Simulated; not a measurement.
p-channel MOS with a buried SiGe layer: buried and surface channels: two steps of the calculation.

Gate, insulator, undoped silicon cap (tc), undoped SiGe layer (tw), n-type body with full ionisation. One permittivity for all semiconductor layers. u is the upward band bending at the top of the SiGe layer, where the buried holes p2 sit as a sheet; the surface holes p1 sit at the insulator. Each sheet is one two-dimensional band: p = D Vt ln(1 + exp(eta)), D = m m0 q/(pi hbar^2). E0 = Eg - Vt ln(Nc/Nd) is the height of the Fermi level above the valence edge in the neutral body. Cox = eps0 eox/tox.

Parameters, values chosen for the exercise; band and dielectric values close to those of silicon:
```
symbol,value,unit,meaning
T,300,K,temperature
Eg,1.11,eV,band gap
eps_r,11.9,,relative permittivity
Nc,2.77e19,cm^-3,conduction-band density of states at T
eox,21.4,,relative permittivity of the gate insulator (close to hafnium oxide)
tox,5.7,nm,insulator thickness
Nd,4e17,cm^-3,donor density of the body below the channel
Vfb,0.68,V,flat-band voltage
x,0.59,,germanium fraction of the buried layer
kv,0.76,eV,valence-band offset per unit of x
tc,1.9,nm,silicon cap thickness
tw,10.6,nm,thickness of the SiGe layer
m1,0.5,m0,density-of-states mass of holes at the surface
m2,0.37,m0,density-of-states mass of holes in the SiGe
u1,85,cm^2/(V s),hole mobility at the surface
u2,190,cm^2/(V s),hole mobility in the SiGe
Eq,0.04,eV,"quantisation energy, taken equal in both channels"
Vg,-0.12,V,gate voltage
```

Constants: q = 1.602176634e-19 C, kB = 1.380649e-23 J/K, hbar = 1.054571817e-34 J s, m0 = 9.1093837015e-31 kg, Vt = kB T/q, eps0 = 8.8541878128e-14 F/cm where lengths are in cm. Results are converted to the units shown.

Question 1. New u. Depletion below the SiGe: u - Vt = q Nd W^2/(2 eps0 eps_r) + q Nd W tw/(eps0 eps_r); N_dep = Nd W; eta2 = (u + kv x - Eq - E0)/Vt; us = u + q (N_dep + p2) tc/(eps0 eps_r); eta1 = (us - Eq - E0)/Vt; Vg = Vfb - us - q (N_dep + p1 + p2)/Cox. Newton step u(new) = u - (Vg(u) - Vg)/s, s = dVg/du by central differences over 1e-6 V.

u after iteration 2 = 0.57434080 V

Give: W; N_dep; p2; us; p1; Vg(u); s; u after iteration 3.

Answer 1.

W = 33.171 nm
N_dep = 1.3268e12 cm^-2
p2 = 1.6312e12 cm^-2
us = 0.65980 V
p1 = 2.1767e6 cm^-2
Vg(u) = -0.12237 V
s = -5.1094
u after iteration 3 = 0.57388 V

Question 2. Hole sheets and mean mobility. Share p2/(p1 + p2); mean mobility (u1 p1 + u2 p2)/(p1 + p2); field in the cap q (N_dep + p2)/(eps0 eps_r).

converged u = 0.57387507 V

Wanted: p2; p1; share in the SiGe; mean mobility; field in the cap; drop across the cap.

Answer 2.

p2 = 1.607e12 cm^-2
p1 = 2.080e6 cm^-2
share in the SiGe = 100.0 %
mean mobility = 190.0 cm^2/(V s)
field in the cap = 0.4460 MV/cm
drop across the cap = 0.08475 V

The drop across the cap is 0.189 of the offset kv x = 0.448 eV, so the surface is the shallower well for holes.

Range of the model: Fixed quantisation energies and sheet charges are rough: real levels rise with the field, and thin caps let the two channels merge.

Numbers from a small program (`OMP_NUM_THREADS=1 python calculate.py 2042178 2042179 out.jsonl`; about 0.02 s on one thread of a shared Intel Xeon 2.30GHz).
